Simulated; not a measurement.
# p-channel MOS with a buried SiGe layer: buried and surface channels, step by step

Computed by a small program: `OMP_NUM_THREADS=1 python calculate.py 2042085 2042086 out.jsonl`, one thread of a shared Intel Xeon 2.30GHz, about 0.02 s for the whole run. Printed values are rounded.

Gate, insulator, undoped silicon cap (tc), undoped SiGe layer (tw), n-type body with full ionisation. One permittivity for all semiconductor layers. u is the upward band bending at the top of the SiGe layer, where the buried holes p2 sit as a sheet; the surface holes p1 sit at the insulator. Each sheet is one two-dimensional band: p = D Vt ln(1 + exp(eta)), D = m m0 q/(pi hbar^2). E0 = Eg - Vt ln(Nc/Nd) is the height of the Fermi level above the valence edge in the neutral body. Cox = eps0 eox/tox.

Values chosen for this exercise; band and dielectric values close to those of silicon: temperature T = 350 K; band gap Eg = 1.14 eV; relative permittivity eps_r = 11.9; conduction-band density of states at T Nc = 3.54e19 cm^-3; relative permittivity of the gate insulator (close to silicon dioxide) eox = 3.9; insulator thickness tox = 5.3 nm; donor density of the body below the channel Nd = 3.2e17 cm^-3; flat-band voltage Vfb = 0.45 V; germanium fraction of the buried layer x = 0.57; valence-band offset per unit of x kv = 0.79 eV; silicon cap thickness tc = 2.9 nm; thickness of the SiGe layer tw = 8.5 nm; density-of-states mass of holes at the surface m1 = 0.59 m0; density-of-states mass of holes in the SiGe m2 = 0.26 m0; hole mobility at the surface u1 = 64 cm^2/(V s); hole mobility in the SiGe u2 = 320 cm^2/(V s); quantisation energy, taken equal in both channels Eq = 0.02 eV; gate voltage Vg = -1.15 V.

Constants: q = 1.602176634e-19 C, kB = 1.380649e-23 J/K, hbar = 1.054571817e-34 J s, m0 = 9.1093837015e-31 kg, Vt = kB T/q, eps0 = 8.8541878128e-14 F/cm where lengths are in cm. Results are converted to the units shown.

Range of the model: Fixed quantisation energies and sheet charges are rough: real levels rise with the field, and thin caps let the two channels merge.

## Starting value

u = 0.63 V.

u at the start = 0.63 V

## Iteration 1: new u

Depletion below the SiGe: u - Vt = q Nd W^2/(2 eps0 eps_r) + q Nd W tw/(eps0 eps_r); N_dep = Nd W; eta2 = (u + kv x - Eq - E0)/Vt; us = u + q (N_dep + p2) tc/(eps0 eps_r); eta1 = (us - Eq - E0)/Vt; Vg = Vfb - us - q (N_dep + p1 + p2)/Cox. Newton step u(new) = u - (Vg(u) - Vg)/s, s = dVg/du by central differences over 1e-6 V.

W = 41.8758 nm
N_dep = 1.34003e12 cm^-2
p2 = 7.15158e12 cm^-2
us = 1.00446 V
p1 = 3.66367e12 cm^-2
Vg(u) = -3.54354 V
s = -154.493
u after iteration 1 = 0.614507 V

## Iteration 2: new u

As before.

W = 41.2398 nm
N_dep = 1.31967e12 cm^-2
p2 = 5.70780e12 cm^-2
us = 0.924400 V
p1 = 3.25838e11 cm^-2
Vg(u) = -2.28264 V
s = -40.3860
u after iteration 2 = 0.586462 V

## Course of the iteration

Stop when the step is below 1e-10 V, or after 40 iterations.

Course of the iteration:
```
iteration  u before the step (V)  step (V)
1                           0.63   -0.0155
2                       0.614507   -0.0280
3                       0.586462   -0.0162
4                       0.570238  -1.91e-3
5                       0.568323  -2.78e-5
6                       0.568295  -5.86e-9
7                       0.568295   < 1e-14
```

Converged in 7 iterations.

## Hole sheets and mean mobility

converged u = 0.568295 V

Depletion below the SiGe: u - Vt = q Nd W^2/(2 eps0 eps_r) + q Nd W tw/(eps0 eps_r); N_dep = Nd W; eta2 = (u + kv x - Eq - E0)/Vt; us = u + q (N_dep + p2) tc/(eps0 eps_r); eta1 = (us - Eq - E0)/Vt; Vg = Vfb - us - q (N_dep + p1 + p2)/Cox. Share p2/(p1 + p2); mean mobility (u1 p1 + u2 p2)/(p1 + p2); field in the cap q (N_dep + p2)/(eps0 eps_r).

p2 = 2.29980e12 cm^-2
p1 = 4.50356e8 cm^-2
share in the SiGe = 99.9804 %
mean mobility = 319.950 cm^2/(V s)
field in the cap = 0.540900 MV/cm
drop across the cap = 0.156861 V

The drop across the cap is 0.348 of the offset kv x = 0.450 eV, so the surface is the shallower well for holes.
